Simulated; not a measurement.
Inside a calculation: virtual-crystal alloy A(1-x)B(x) in sp3s* tight binding. Values are carried at full precision from step to step, so a last printed digit may differ when a step is redone from the rounded ones.

Virtual crystal: a(x) = (1 - x) aA + x aB (Vegard); the six levels are averaged linearly; the seven couplings follow Harrison's rule, V(x) a(x)^2 = (1 - x) V_A aA^2 + x V_B aB^2. No spin-orbit coupling and no disorder. Gaps are measured from the top of the valence band at Gamma; the Delta value is the minimum on (kx,0,0) for kx from 0.5 to 1.

Values chosen for the exercise (A near a published set for GaP, B for InP; such sets place X and L only to about 0.5 eV; the results hold for these values, not for the real material):
- aA = 5.451 angstrom (lattice constant of A)
- aB = 5.868 angstrom (of B)
- pA = (-8.092, 1.122, -2.206, 4.109, 8.507, 7.166, -7.447, 2.147, 5.133, 4.286, 6.3, 4.668, 5.076) eV (order Esa, Epa, Esc, Epc, Exa, Exc, Vss, Vxx, Vxy, Vsapc, Vscpa, Vxapc, Vpaxc)
- pB = (-8.501, 0.871, -1.482, 4.039, 8.296, 7.083, -5.363, 1.887, 4.244, 2.228, 5.575, 3.459, 4.473) eV (the same for B)
- x = 0.73 (fraction of B)

## Parameters of the alloy

Form a(x) and the thirteen parameters.

a(x) = 5.7554 angstrom

parameters (eV): Esa -8.3906, Epa 0.9388, Esc -1.6775, Epc 4.0579, Exa 8.3530, Exc 7.1054, Vss -5.8733, Vxx 1.9519, Vxy 4.4637, Vsapc 2.7287, Vscpa 5.7564, Vxapc 3.7554, Vpaxc 4.6237

Against a plain linear average the 1/a^2 rule changes Vss by +52.4 meV and Vxy by -20.3 meV.

## Levels at Gamma

The parameters stand in the order Esa, Epa, Esc, Epc, Exa, Exc, Vss, Vxx, Vxy, Vsapc, Vscpa, Vxapc, Vpaxc. At k = 0 the s levels are the roots of [[Esa, Vss], [Vss, Esc]] and the p levels those of [[Epa, Vxx], [Vxx, Epc]]; the direct gap runs from the lower p root to the lower of the two upper roots.

s roots (eV): [-11.7988, 1.7307]

p roots (eV): [-0.0001, 4.9968]

direct gap = 1.7308 eV

The lowest empty level at Gamma is s-like.

## The Hamiltonian at L

sp3s* tight binding, nearest neighbours only: anion (a) at 0, cation (c) at a/4 (1,1,1), orbitals s, px, py, pz, s* on each; k in units of 2 pi/a. With phases e_j = exp(i (pi/2) k.n_j) for n = (1,1,1), (1,-1,-1), (-1,1,-1), (-1,-1,1): g0 = (e1+e2+e3+e4)/4, g1 = (e1+e2-e3-e4)/4, g2 = (e1-e2+e3-e4)/4, g3 = (e1-e2-e3+e4)/4. The diagonal holds the levels Esa, Epa, Exa (s*) and Esc, Epc, Exc. Anion-cation block: <sa|sc> = Vss g0; <sa|xc> = Vsapc g1; <xa|sc> = -Vscpa g1; <xa|xc> = Vxx g0; <xa|yc> = <ya|xc> = Vxy g3, <xa|zc> = <za|xc> = Vxy g2, <ya|zc> = <za|yc> = Vxy g1; <s*a|xc> = Vxapc g1; <xa|s*c> = -Vpaxc g1; y and z take g2 and g3 in place of g1; s-s* and s*-s* vanish.

k = (1/2,1/2,1/2); parameters in the order Esa, Epa, Esc, Epc, Exa, Exc, Vss, Vxx, Vxy, Vsapc, Vscpa, Vxapc, Vpaxc.

g0, g1, g2, g3: [0.3536-0.3536i, -0.3536+0.3536i, -0.3536+0.3536i, -0.3536+0.3536i]

H (eV), rows sa, xa, ya, za, s*a, sc, xc, yc, zc, s*c and columns alike:
```
[[-8.3906, 0, 0, 0, 0, -2.0765+2.0765i, -0.9648+0.9648i, -0.9648+0.9648i, -0.9648+0.9648i, 0],
 [0, 0.9388, 0, 0, 0, 2.0352-2.0352i, 0.6901-0.6901i, -1.5782+1.5782i, -1.5782+1.5782i, 1.6347-1.6347i],
 [0, 0, 0.9388, 0, 0, 2.0352-2.0352i, -1.5782+1.5782i, 0.6901-0.6901i, -1.5782+1.5782i, 1.6347-1.6347i],
 [0, 0, 0, 0.9388, 0, 2.0352-2.0352i, -1.5782+1.5782i, -1.5782+1.5782i, 0.6901-0.6901i, 1.6347-1.6347i],
 [0, 0, 0, 0, 8.3530, 0, -1.3277+1.3277i, -1.3277+1.3277i, -1.3277+1.3277i, 0],
 [-2.0765-2.0765i, 2.0352+2.0352i, 2.0352+2.0352i, 2.0352+2.0352i, 0, -1.6775, 0, 0, 0, 0],
 [-0.9648-0.9648i, 0.6901+0.6901i, -1.5782-1.5782i, -1.5782-1.5782i, -1.3277-1.3277i, 0, 4.0579, 0, 0, 0],
 [-0.9648-0.9648i, -1.5782-1.5782i, 0.6901+0.6901i, -1.5782-1.5782i, -1.3277-1.3277i, 0, 0, 4.0579, 0, 0],
 [-0.9648-0.9648i, -1.5782-1.5782i, -1.5782-1.5782i, 0.6901+0.6901i, -1.3277-1.3277i, 0, 0, 0, 4.0579, 0],
 [0, 1.6347+1.6347i, 1.6347+1.6347i, 1.6347+1.6347i, 0, 0, 0, 0, 0, 7.1054]]
```

## Levels at L

Diagonalise H; four bands are filled. The top of the valence band is the lower p root at Gamma.

levels (eV): [-10.0446, -6.0366, -1.0685, -1.0685, 1.9687, 4.2013, 6.0652, 6.0652, 9.2468, 11.0512]

gap from the valence top to L = 1.9688 eV

## The three valleys

The same at Gamma, along Delta and at L.

gaps (eV): Gamma 1.7308, Delta 2.3857, L 1.9688

position of the Delta minimum = 1.000 2 pi/a

In this model the alloy is direct, with its lowest valley at Gamma and the next 238 meV above. The bowing from disorder and bond relaxation, left out here, lowers real gaps, by tenths of an eV in badly matched pairs.

## Checks

- Direct gap from the blocks against the full matrix: both 1.73084.

Computed by a small Python program: `OMP_NUM_THREADS=1 python calculate.py 1450114 1450115 out.jsonl` (the numbers bound the seed that draws the inputs); one thread of a shared host (Intel(R) Xeon(R) Processor @ 2.30GHz), about 0.04 s for the whole set of steps.
